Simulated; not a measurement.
Changing the trap density D_0: MOS capacitor with interface traps: C-V stretch-out, conductance peak and subthreshold swing. Computed by a small Python program. Command: `OMP_NUM_THREADS=1 python calculate.py 3029178 3029179 out.jsonl mostraps sweep`. One thread of a shared host (Intel(R) Xeon(R) Processor @ 2.30GHz), about 0.02 s of CPU time with the checks.

Energies at the interface are counted from the valence band. psi > 0 means bending towards depletion, so the surface potential is -psi. Boltzmann statistics, full ionisation, no quantum confinement. Traps are neutral when filled up to E_n, with a sharp (zero-temperature) occupation.

Inputs (values chosen for the exercise, modelled on GaAs, with an insulator like SiO2): gap E_g = 1.44 eV; electron mass m_e = 0.0685 m_0; valleys M_c = 1; hole mass m_h = 0.529 m_0; dielectric constant eps_s = 13.1; doping N = 8.1e+16 cm^-3; insulator constant eps_ox = 3.93; insulator thickness t_ox = 3.1 nm; work-function difference phi_ms = 0.035 V; fixed charge N_f = 1e+10 cm^-2; neutrality level E_n = 0.633 eV; capture cross-section sigma = 3e-17 cm^2; band bending towards depletion psi = 0.9 V; temperature T = 350 K; peak density D_1 = 1.8e+12 cm^-2 eV^-1; peak width w = 0.12 eV; peak position E_p = 0.415 eV.

Substrate: n-type. Trap spectrum: flat plus a Gaussian peak.

Constants: m_0 = 9.1093837015e-31 kg; k_B = 1.380649e-23 J/K; h = 6.62607015e-34 J s; k_B = 8.617333262e-05 eV/K; eps_0 = 8.8541878128e-12 F/m; e = 1.602176634e-19 C.

Method:
- N_c = 2 M_c (2 pi m_e k_B T/h^2)^(3/2) and N_v = 2 (2 pi m_h k_B T/h^2)^(3/2), masses in units of m_0.
- n_i = sqrt(N_c N_v) exp(-E_g/2 k_B T); E_F = E_g - k_B T ln(N_c/N); phi_B = (k_B T/e) ln(N/n_i); L_D = sqrt(eps_s eps_0 k_B T/(e^2 N)); C_ox = eps_ox eps_0/t_ox.
- With u = psi/k_B T and r = (n_i/N)^2: F = sqrt(exp(-u) + u - 1 + r (exp(u) - u - 1)); Q_s = +sign(u) sqrt(2) eps_s eps_0 (k_B T/e) F/L_D; C_s = (eps_s eps_0/(sqrt(2) L_D)) |1 - exp(-u) + r (exp(u) - 1)|/F; at high frequency, below strong inversion, the terms in r are dropped.
- D(E) = D_0 + D_1 exp(-(E - E_p)^2/2 w^2).
- E_F at the interface is E_s = E_F - psi; Q_it = -e int from E_n to E_s of D(E) dE; C_it = e D(E_s) (per volt); V_G = phi_ms - psi - (Q_s + Q_it + e N_f)/C_ox.
- C_LF = [1/C_ox + 1/(C_s + C_it)]^-1; C_HF = [1/C_ox + 1/C_s(HF)]^-1; high-low estimate D = [(1/C_LF - 1/C_ox)^-1 - (1/C_HF - 1/C_ox)^-1]/e; stretch-out |dV_G/d psi| = 1 + (C_s + C_it)/C_ox; swing factor at this bending (the subthreshold swing when psi lies between phi_B and 2 phi_B) S = ln(10) (k_B T/e)(1 + (C_s(HF) + C_it)/C_ox).
- v = sqrt(3 k_B T/m) with the majority mass; surface density n_s = N exp(-psi/k_B T); tau = 1/(sigma v n_s); for a continuum of levels G_p/omega = C_it ln(1 + omega^2 tau^2)/(2 omega tau), which peaks at omega tau = 1.98, the frequency 1.98/(2 pi tau); potential fluctuations are left out.

One run for each value; columns: (1) trap density D_0 (cm^-2 eV^-1); (2) swing factor S (mV/decade); (3) C_LF (microF/cm^2); (4) stretch-out; (5) gate voltage V_G (V); (6) peak of G_p/omega (microF/cm^2):
```
(1)          (2)      (3)     (4)      (5)     (6)
1.00e+10   90.62  0.26224  1.3048  -1.0306  0.1003
3.00e+10   90.82  0.26411  1.3077  -1.0310  0.1015
7.00e+10   91.21  0.26785  1.3134  -1.0319  0.1041
2.00e+11   92.50  0.27975  1.3320  -1.0347  0.1125
1.00e+12  100.43  0.34629  1.4461  -1.0520  0.1641
3.00e+12  120.26  0.47425  1.7316  -1.0953  0.2930
8.00e+12  169.82  0.66344  2.4453  -1.2036  0.6153
2.00e+13  288.77  0.85253  4.1581  -1.4634  1.3889
```

Give the missing row, trap density D_0 (cm^-2 eV^-1) = 4.00e+11.

Computed row; columns: (1) trap density D_0 (cm^-2 eV^-1); (2) swing factor S (mV/decade); (3) C_LF (microF/cm^2); (4) stretch-out; (5) gate voltage V_G (V); (6) peak of G_p/omega (microF/cm^2):
```
(1)         (2)      (3)     (4)      (5)     (6)
4.00e+11  94.48  0.29743  1.3605  -1.0390  0.1254
```

Interpolating between the two neighbouring rows (the first column on a logarithmic scale, the others too where they are positive) misses most in peak of G_p/omega (microF/cm^2), by 5.6 %. Over the rows, swing factor S (mV/decade) rises from 90.6 to 289 (exponent d ln y / d ln x 0.0020 between the first rows and 0.58 between the last); C_LF (microF/cm^2) rises from 0.262 to 0.853 (exponent d ln y / d ln x 0.0065 between the first rows and 0.27 between the last); stretch-out rises from 1.30 to 4.16 (exponent d ln y / d ln x 0.0020 between the first rows and 0.58 between the last).

Caution (all rows): the bulk E_F lies within 3 k_B T of the majority band, where the dopants may be only partly ionised. Caution (all rows): near and beyond midgap the traps also exchange with the minority band, so this majority-carrier time constant and peak do not apply.

Extremes, crossings and ranges named in words are read from the listed rows.
